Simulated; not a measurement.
Silicon, its oxide and volatile SiO: active and passive oxidation, oxide removal in vacuum and hydrogen: one step, computed by a small program.

Ideal gases, pure solids, standard pressure 1e5 Pa; N_Si = 49.9 atoms/nm^3, N_ox = 22.1 SiO2/nm^3, masses SiO 44.085 u and O2 31.998 u.

Task: Active or passive. At the Si/SiO2 contact p_eq(SiO) = 1e5 Pa x exp[-(dH - T dS)/(2 R T)]. Wagner's model: across one boundary layer the oxidant flows in and SiO out, 2 Si + O2 -> 2 SiO, so p_SiO(surface) = 2 p_ox/ratio of diffusivities. Oxide forms when this reaches p_eq: p_c = (1/2) [D(SiO)/D(ox)] p_eq. D = D0 (T/273)^1.75 (1e5/p); etch rate when active = 2 D p_ox/(delta k_B T N_Si). The oxidant pressure at the surface is taken as zero. p_ox = y p.

Inputs (values chosen for the exercise, modelled on the Si-O-H system): dH of Si + SiO2 -> 2 SiO(g) = 687.4 kJ/mol; dS of Si + SiO2 -> 2 SiO(g) = 333 J/(mol K); temperature T = 1370 K; total pressure p = 1000 Pa; oxidant fraction y = 110 ppm; gas diffusivity of the oxidant at 273 K and 1e5 Pa = 0.16 cm^2/s; diffusivity ratio D(SiO)/D(oxidant) = 0.72; boundary layer delta = 0.66 cm.

Ambient: O2 in an inert gas.

Constants: R = 8.314462618 J/(mol K); k_B = 1.380649e-23 J/K.

Give: oxidant pressure p_ox; critical pressure p_c; p_ox/p_c; etch rate at min(p_ox, p_c); temperature above which the surface stays bare.

Result:

oxidant pressure p_ox = 0.11 Pa

critical pressure p_c = 1.4094 Pa

p_ox/p_c = 0.078046

etch rate at min(p_ox, p_c) = 57.046 nm/min

temperature above which the surface stays bare = 1263.2 K

Active: the surface is free of oxide and is etched in step with the oxidant pressure.
